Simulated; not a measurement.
## Repeaters on a long line

k repeaters of size h (resistance R0/h, input and output capacitance h C0 each) cut the line into k parts: t = k [0.69 (R0/h)(c Lr/k + 2 h C0) + 0.38 r c (Lr/k)^2 + 0.69 r (Lr/k) h C0]. The best size is h = sqrt(R0 c/(r C0)) for any k. Switched capacitance c Lr + 2 k h C0.

Inputs (values chosen for the exercise):
```
symbol,value,unit,meaning
R0,15000,ohm,resistance of a unit repeater
C0,0.28,fF,input capacitance of a unit repeater
Lr,400,um,length of the long line
```

r = 3.36084 ohm/um
c = 0.135563 fF/um

The same in every row: best h = 46.485.

Repeaters on a long line:
```
k,t at best h (ps),t at h/2 (ps),capacitance at best h (fF),capacitance at h/2 (fF)
1,57.643,63.680,80.257,67.241
2,49.589,55.626,106.29,80.257
3,50.768,56.805,132.32,93.273
4,54.256,60.293,158.35,106.29
7,68.676,74.713,236.45,145.34
```

What does the table show?

The delay goes from 57.6 through a minimum of 49.6 (at k = 2 among the rows listed) to 68.7 ps; the continuous optimum is k = Lr sqrt(0.38 r c/(1.38 R0 C0)) = 2.19. At the best row, halving their size costs 12.2 % in delay and saves 24.5 % of the switched capacitance.

A small program, about 0.01 s, one thread, Intel Xeon 2.30GHz (shared host): `OMP_NUM_THREADS=1 python calculate.py 2100070 2100071 out.jsonl`

The run behind this took under 0.01 s on one thread of Intel Xeon at 2.3 GHz. The machine was shared with other jobs, which can slow a run.
